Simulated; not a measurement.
Interface traps by the conductance method, a continuum of levels: two steps of the calculation.

MOS capacitor on an n-type substrate; psi is the band bending, negative in depletion; only majority carriers are counted. The traps exchange electrons with the conduction band; their admittance lies in parallel with Cd, and that pair in series with Cox and Rs. w = 2 pi f.

Values chosen for this exercise; band and dielectric values close to those of silicon:
- T = 300 K (temperature)
- eps_r = 11.5 (relative permittivity)
- Nd = 5.2e15 cm^-3 (donor density)
- EOT = 6.5 nm (equivalent oxide thickness)
- ps = -0.17 V (band bending psi)
- sn = 5.7e-15 cm^2 (capture cross-section for electrons)
- vth = 2.2e7 cm/s (thermal velocity)
- Dit = 2.4e11 cm^-2 eV^-1 (interface trap density)
- Rs = 0 ohm cm^2 (series resistance times area)
- f = 1.3e5 Hz (signal frequency)

Constants: q = 1.602176634e-19 C, kB = 1.380649e-23 J/K, Vt = kB T/q, eps0 = 8.8541878128e-14 F/cm where lengths are in cm. Results are converted to the units shown.

Task 1. Capacitances and time constant. Cox = 3.9 eps0/EOT, LD = sqrt(eps0 eps_r Vt/(q Nd)), u = psi/Vt, Cd = (eps0 eps_r/(sqrt(2) LD)) |exp(u) - 1|/sqrt(exp(u) - u - 1); ns = Nd exp(u); tau = 1/(sn vth ns), Cit = q Dit (Dit per eV).

Find: Cox; Cd; ns; tau; Cit.

Result 1.

Cox = 531.3 nF/cm^2
Cd = 54.16 nF/cm^2
ns = 7.247e12 cm^-3
tau = 1.100e-6 s
Cit = 38.45 nF/cm^2

Task 2. What the bridge reads. Z = Rs + 1/(i w Cox) + 1/(Gp + i w Cp); the bridge reads 1/Z = Gm + i w Cm.

Cox = 531.25127 nF/cm^2
Gp/w = 12.666755 nF/cm^2
Cp = 85.484736 nF/cm^2

Give: Cm; Gm/w.

Result 2.

Cm = 73.829 nF/cm^2
Gm/w = 9.3947 nF/cm^2

A small program, `OMP_NUM_THREADS=1 python calculate.py 2030154 2030155 out.jsonl`; Intel Xeon 2.30GHz, shared host, one thread, about 0.01 s.
